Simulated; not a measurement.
Changing the bulk lifetime tau_b without iron: photoconductance decay in a wafer: bulk and surface recombination modes, and iron detection by pair splitting. Computed by a small Python program. Command: `OMP_NUM_THREADS=1 python calculate.py 3113226 3113227 out.jsonl pcd sweep`. One thread of a shared host (Intel(R) Xeon(R) Processor @ 2.30GHz), about 0.03 s of CPU time with the checks.

Both faces of the wafer have the same S; injection is low and all coefficients are constant. x runs from -W/2 to W/2.

Inputs (values chosen for the exercise, modelled on p-type silicon):

| quantity | value | unit |
|---|---|---|
| thickness W | 300 | micrometre |
| diffusivity D | 33 | cm^2/s |
| surface recombination velocity S | 650 | cm/s |
| iron density [Fe] | 1.2e+11 | 1/cm^3 |
| electron cross section of Fe_i | 3.1e-15 | cm^2 |
| effective electron cross section of FeB | 4.2e-16 | cm^2 |
| thermal velocity v_th | 1.1e+07 | cm/s |

Method:
- Even modes cos(a x) obey b tan b = S W/(2 D) with b = a W/2, odd modes sin(a x) obey -b cot b = S W/(2 D); each decays at the rate 1/tau_b + D a^2.
- tau_eff is the decay time of the first mode. The surface time is 1/(D a^2) of that mode; shortcuts for it are W/(2 S), W^2/(pi^2 D) and their sum, whose error is sum/surface time - 1.
- Low-injection rates add: 1/tau = 1/tau_eff + v_th sigma [Fe], with sigma of FeB before and of Fe_i after the pairs are split; [Fe] = C (1/tau_after - 1/tau_before), C = 1/(v_th (sigma_i - sigma_FeB)); a 1 % change needs about [Fe] = 0.01 C/tau_eff. The value for FeB is an effective one that includes re-emission from its level.

One run for each value:

| bulk lifetime tau_b without iron (microsecond) | tau_eff (microsecond) | tau_eff/tau_b | drop of the lifetime (%) | [Fe] for a 1 % change at this tau_eff (1/cm^3) |
|---|---|---|---|---|
| 1 | 0.962 | 9.6211e-01 | 0.3390 | 3.5257e+11 |
| 3.2 | 2.842 | 8.8808e-01 | 0.9938 | 1.1936e+11 |
| 10 | 7.174 | 7.1745e-01 | 2.4656 | 4.7281e+10 |
| 32 | 14.158 | 4.4243e-01 | 4.7341 | 2.3960e+10 |
| 100 | 20.250 | 2.0250e-01 | 6.6154 | 1.6751e+10 |
| 320 | 23.525 | 7.3515e-02 | 7.5914 | 1.4419e+10 |
| 1000 | 24.763 | 2.4763e-02 | 7.9541 | 1.3699e+10 |
| 3200 | 25.192 | 7.8723e-03 | 8.0789 | 1.3465e+10 |
| 10000 | 25.327 | 2.5327e-03 | 8.1183 | 1.3393e+10 |

Describe and explain the trends.

Over the rows, tau_eff (microsecond) rises from 0.962 to 25.3 (exponent d ln y / d ln x 0.93 between the first rows and 0.0047 between the last); tau_eff/tau_b falls from 0.962 to 0.00253 (exponent d ln y / d ln x -0.069 between the first rows and -1.00 between the last); drop of the lifetime (%) rises from 0.339 to 8.12 (exponent d ln y / d ln x 0.92 between the first rows and 0.0043 between the last). At the high end the exponent of tau_eff is 0.00, close to 0: the surfaces set the decay.
